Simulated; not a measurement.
Transient enhanced diffusion after implantation: plus-n interstitials, dissolving clusters and loss to the surface. From extra budget if complete back to depth of the damage R_p. Computed by a small Python program. Command: `OMP_NUM_THREADS=1 python calculate.py 3030868 3030869 out.jsonl ted inv`. One thread of a shared host (Intel(R) Xeon(R) Processor @ 2.30GHz), about 0.01 s of CPU time with the checks.

The implant leaves n Q interstitials in clusters at depth R_p. While clusters last they hold the free interstitials at a supersaturation S = C_I/C_I*; interstitials drain to the surface, and the part f_I of the dopant diffusion that uses interstitials speeds up in proportion to S.

Inputs (values chosen for the exercise, modelled on arsenic in silicon):
```
quantity                                   value      unit
dopant prefactor D0                         10.3    cm^2/s
dopant activation energy E                     4        eV
interstitial share f_I of the diffusion      0.4         -
prefactor of D_I C_I*                    1.5e+26  1/(cm s)
activation energy of D_I C_I*               4.91        eV
prefactor S0 of the supersaturation      2.2e-05         -
energy E_S of the supersaturation           1.61        eV
implant dose Q                           1.9e+14    1/cm^2
interstitials kept per ion n                 1.5         -
surface recombination length L_s              14        nm
anneal (peak) temperature T                  900         C
```

Anneal: isothermal.

Constants: k_B = 8.617333262e-05 eV/K.

Method:
- D* = D0 exp(-E/(k_B T)); D_I C_I* = P0 exp(-E_I/(k_B T)); S = 1 + S0 exp(E_S/(k_B T)); flux to the surface J = D_I C_I* (S - 1)/(R_p + L_s); D/D* = f_I S + (1 - f_I)/S, taking vacancies as depleted to 1/S. 1 nm = 1e-7 cm.
- Temperatures in kelvin are T(C) + 273.15.
- The clusters last tau = n Q/J. If they dissolve fully at this T, the extra budget is (D/D* - 1) D* tau.

Task: A run gave the result below. Find the depth of the damage R_p, known to lie between 130 and 260 nm.

extra budget if complete = 1.013736e-12 cm^2

Result:

Each step takes the trial c = (a f_b - b f_a)/(f_b - f_a), f being the result less the target and a, b, c the logarithms of the listed values; c replaces end b, the old b replaces a if the sign of f changed, and otherwise f_a is halved.

Scan of the range:
```
depth of the damage R_p (nm)  extra budget if complete (cm^2)
130                                               9.07259e-13
146                                               1.00807e-12
164                                               1.12147e-12
184                                               1.24748e-12
206                                               1.38609e-12
232                                               1.54990e-12
260                                               1.72631e-12
```

False position (Illinois rule, in the logarithm of the input) inside the bracket:
```
step    end a    end b    trial  extra budget if complete (cm^2)
1     146.000  164.000  146.851                      1.01343e-12
2     164.000  146.851  146.897                      1.01372e-12
3     164.000  146.897  146.902                      1.01375e-12
4     146.897  146.902  146.900                      1.01374e-12
```

Extra budget if complete rises at every point of a 13-point scan of the range (every second point is shown), so one value fits; it is bracketed by 146 and 164. The scan shows a straight line, so linear interpolation between any two rows gives the answer at once. Answer: depth of the damage R_p = 146.9 nm.
